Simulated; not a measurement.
# Worked calculation: interface traps by the conductance method, a continuum of levels

Computed by a small program: `OMP_NUM_THREADS=1 python calculate.py 2030046 2030047 out.jsonl`, one thread of a shared Intel Xeon 2.30GHz, about 0.01 s for the whole run. Printed values are rounded.

MOS capacitor on an n-type substrate; psi is the band bending, negative in depletion; only majority carriers are counted. The traps exchange electrons with the conduction band; their admittance lies in parallel with Cd, and that pair in series with Cox and Rs. w = 2 pi f.

Parameters, values chosen for the exercise; band and dielectric values those of a made-up semiconductor: temperature T = 300 K; relative permittivity eps_r = 11.5; donor density Nd = 3.3e16 cm^-3; equivalent oxide thickness EOT = 2.5 nm; band bending psi ps = -0.189 V; capture cross-section for electrons sn = 8.4e-17 cm^2; thermal velocity vth = 2.1e7 cm/s; interface trap density Dit = 1.3e11 cm^-2 eV^-1; series resistance times area Rs = 0.01 ohm cm^2; signal frequency f = 2300 Hz.

Constants: q = 1.602176634e-19 C, kB = 1.380649e-23 J/K, Vt = kB T/q, eps0 = 8.8541878128e-14 F/cm where lengths are in cm. Results are converted to the units shown.

## Capacitances and time constant

Cox = 3.9 eps0/EOT, LD = sqrt(eps0 eps_r Vt/(q Nd)), u = psi/Vt, Cd = (eps0 eps_r/(sqrt(2) LD)) |exp(u) - 1|/sqrt(exp(u) - u - 1); ns = Nd exp(u); tau = 1/(sn vth ns), Cit = q Dit (Dit per eV).

Cox = 1381.25 nF/cm^2
Cd = 128.356 nF/cm^2
ns = 2.20523e13 cm^-3
tau = 2.57068e-5 s
Cit = 20.8283 nF/cm^2

## Parallel conductance and capacitance

With x = w tau: Gp/w = Cit ln(1 + x^2)/(2 x), Cp = Cd + Cit arctan(x)/x.

x = 0.371497
Gp/w = 3.62413 nF/cm^2
Cp = 148.298 nF/cm^2

The peak of Gp/w lies at x = 1.98 with the height 0.402 Cit; this frequency gives 0.174 Cit.

## What the bridge reads

Z = Rs + 1/(i w Cox) + 1/(Gp + i w Cp); the bridge reads 1/Z = Gm + i w Cm.

Cm = 133.927 nF/cm^2
Gm/w = 2.95801 nF/cm^2

## Extraction from the readings

Ignoring Rs: Gp/w = w Cox^2 Gm/[Gm^2 + w^2 (Cox - Cm)^2].

extracted Gp/w = 3.62731 nF/cm^2

The uncorrected series resistance makes this 0.088 % above the true Gp/w.
